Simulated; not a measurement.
Heavy doping: band filling, gap narrowing, band tails and the effective intrinsic density. Inputs raised by 2 %, one at a time. Computed by a small Python program. Command: `OMP_NUM_THREADS=1 python calculate.py 3012963 3012964 out.jsonl gapnarrow sens`. One thread of a shared host (Intel(R) Xeon(R) Processor @ 2.30GHz), about 0.05 s of CPU time with the checks.

An n-type crystal above its Mott density, with all dopants ionised: n = N_D - N_A, ionised centres N_I = N_D + N_A. Valleys are taken as spherical with mass m_e.

Inputs (values chosen for the exercise, modelled on InP):

| quantity | value | unit |
|---|---|---|
| gap E_g | 1.37 | eV |
| electron mass m_e | 0.0801 | m_0 |
| valleys M_c | 1 | - |
| hole mass m_h | 0.576 | m_0 |
| dielectric constant eps | 13 | - |
| donor density N_D | 1.5e+19 | cm^-3 |
| compensation ratio N_A/N_D | 0 | - |
| temperature T | 300 | K |

Conduction band: parabolic.

Constants: a_0 = 0.529177210903 angstrom; Ry = 13.605693123 eV; k_B = 8.617333262e-05 eV/K; hbar^2/(2 m_0) = 3.80998212 eV angstrom^2; e = 1.602176634e-19 C; eps_0 = 8.8541878128e-12 F/m; e^2/(4 pi eps_0) = 14.39964548 eV angstrom.

Method:
- n = N_D (1 - ratio); Ry* = Ry m_e/eps^2, a* = a_0 eps/m_e; r_s = (3/(4 pi n))^(1/3)/a*; k_F = (3 pi^2 n/M_c)^(1/3); Mott density (0.26/a*)^3.
- n = M_c (1/(2 pi^2)) (m_e/(hbar^2/2m_0))^(3/2) int sqrt(E) f dE, f = 1/(1 + exp((E - E_F)/k_B T)); trapezoid rule in t = sqrt(E/k_B T), step 0.02 up to 12; E_F by bisection from the band edge.
- At T = 0, E_F = (hbar^2/2m_0) k_F^2/m_e; dn/dE_F uses f (1 - f)/k_B T in place of f.
- Screening: q^2 = (e/(eps eps_0)) dn/dE_F. Exchange lowers the conduction band by (1/pi) k_F e^2/(4 pi eps_0 eps) (T = 0 Hartree-Fock at k_F, taken as a rigid shift). Screening raises the valence band by (q/2) e^2/(4 pi eps_0 eps) (static Coulomb hole). The narrowing is the sum; electron correlation and carrier-ion shifts are left out. Root-mean-square potential of randomly placed ions: V_rms = (e^2/(4 pi eps_0 eps)) sqrt(2 pi N_I/q).
- Absorption edge of a direct gap, from the valence band at k_F (T = 0 value) to the Fermi level: E_g - narrowing + E_F + (hbar^2/2m_0) k_F^2/m_h, k_F = (3 pi^2 n)^(1/3); the shift is the edge less E_g. n p/n_i^2 = exp(narrowing/k_B T) x (n/N) exp(-E_F/k_B T), N being the limit of n exp(-E_F/k_B T) far below the edge (taken at E_F = -12 k_B T); apparent narrowing = k_B T ln(n p/n_i^2).

Runs:

| input moved | from | to | E_F above the band edge (meV) | gap narrowing (meV) | V_rms (meV) | shift of the absorption edge (meV) |
|---|---|---|---|---|---|---|
| base run | - | - | 274.87 | 45.458 | 58.746 | 267.92 |
| donor density N_D (cm^-3) | 1.5e+19 | 1.53e+19 | 278.58 | 45.699 | 59.230 | 271.90 |
| electron mass m_e (m_0) | 0.0801 | 0.081702 | 269.40 | 45.639 | 58.461 | 262.27 |
| dielectric constant eps | 13 | 13.26 | 274.87 | 44.387 | 57.880 | 268.99 |
| temperature T (K) | 300 | 306 | 274.79 | 45.455 | 58.751 | 267.84 |
| hole mass m_h (m_0) | 0.576 | 0.58752 | 274.87 | 45.458 | 58.746 | 267.16 |
| gap E_g (eV) | 1.37 | 1.3974 | 274.87 | 45.458 | 58.746 | 267.92 |

Exponents ln(y'/y) / ln(x'/x):

| input | E_F above the band edge | gap narrowing | V_rms | shift of the absorption edge |
|---|---|---|---|---|
| donor density N_D | 0.676 | 0.267 | 0.414 | 0.744 |
| electron mass m_e | -1.015 | 0.201 | -0.246 | -1.077 |
| dielectric constant eps | 0.000 | -1.204 | -0.750 | 0.201 |
| temperature T | -0.015 | -0.003 | 0.004 | -0.015 |
| hole mass m_h | 0.000 | 0.000 | 0.000 | -0.143 |
| gap E_g | 0.000 | 0.000 | 0.000 | 0.000 |

Which inputs matter most for each result?

Among the inputs moved here: E_F above the band edge answers most in size to electron mass m_e (exponent -1.015), next to donor density N_D (+0.676); its exponent is below 0.0005 for dielectric constant eps, hole mass m_h, gap E_g. Its exponent +0.676 in donor density N_D: the exponent of a degenerate parabolic band. Its exponent -1.015 in electron mass m_e: the exponent of E_F = hbar^2 k_F^2/2m. gap narrowing answers most in size to dielectric constant eps (exponent -1.204), next to donor density N_D (+0.267); its exponent is below 0.0005 for hole mass m_h, gap E_g. V_rms answers most in size to dielectric constant eps (exponent -0.750), next to donor density N_D (+0.414); its exponent is below 0.0005 for hole mass m_h, gap E_g. Shift of the absorption edge answers most in size to electron mass m_e (exponent -1.077), next to donor density N_D (+0.744); its exponent is below 0.0005 for gap E_g.

Caution (all rows): the screening length is well below a*, where static Thomas-Fermi screening overstates the Coulomb hole. Caution (all rows): E_F exceeds a tenth of the gap, so the parabolic band overstates it, by tens of per cent once E_F nears E_g; higher valleys may fill as well.
